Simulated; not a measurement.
# Worked calculation: interface traps by the conductance method, one level

A small program, about 0.01 s, one thread, Intel Xeon 2.30GHz (shared host): `OMP_NUM_THREADS=1 python calculate.py 2030146 2030147 out.jsonl` Printed values are rounded.

MOS capacitor on an n-type substrate; psi is the band bending, negative in depletion; only majority carriers are counted. The traps exchange electrons with the conduction band; their admittance lies in parallel with Cd, and that pair in series with Cox and Rs. w = 2 pi f.

Inputs (values chosen for the exercise); band and dielectric values close to those of gallium nitride:
- T = 300 K (temperature)
- eps_r = 9.63 (relative permittivity)
- Nd = 5e16 cm^-3 (donor density)
- EOT = 2 nm (equivalent oxide thickness)
- ps = -0.204 V (band bending psi)
- sn = 1.1e-17 cm^2 (capture cross-section for electrons)
- vth = 2.6e7 cm/s (thermal velocity)
- Nt = 2.3e11 cm^-2 (density of the level)
- Rs = 0.0038 ohm cm^2 (series resistance times area)
- ft = 0.64 (occupation of the level at this bias)
- f = 490 Hz (signal frequency)

Constants: q = 1.602176634e-19 C, kB = 1.380649e-23 J/K, Vt = kB T/q, eps0 = 8.8541878128e-14 F/cm where lengths are in cm. Results are converted to the units shown.

## Capacitances and time constant

Cox = 3.9 eps0/EOT, LD = sqrt(eps0 eps_r Vt/(q Nd)), u = psi/Vt, Cd = (eps0 eps_r/(sqrt(2) LD)) |exp(u) - 1|/sqrt(exp(u) - u - 1); ns = Nd exp(u); tau = ft/(sn vth ns), Cit = q Nt ft (1 - ft)/Vt.

Cox = 1726.567 nF/cm^2
Cd = 138.4038 nF/cm^2
ns = 1.870341e13 cm^-3
tau = 1.196446e-4 s
Cit = 328.4177 nF/cm^2

## Parallel conductance and capacitance

With x = w tau: Gp/w = Cit x/(1 + x^2), Cp = Cd + Cit/(1 + x^2).

x = 0.3683571
Gp/w = 106.5214 nF/cm^2
Cp = 427.5836 nF/cm^2

The peak of Gp/w lies at x = 1 with the height 0.5 Cit; this frequency gives 0.324 Cit.

## What the bridge reads

Z = Rs + 1/(i w Cox) + 1/(Gp + i w Cp); the bridge reads 1/Z = Gm + i w Cm.

Cm = 346.0863 nF/cm^2
Gm/w = 68.26524 nF/cm^2

## Extraction from the readings

Ignoring Rs: Gp/w = w Cox^2 Gm/[Gm^2 + w^2 (Cox - Cm)^2].

extracted Gp/w = 106.5234 nF/cm^2

The uncorrected series resistance makes this within 0.01 % of the true Gp/w.
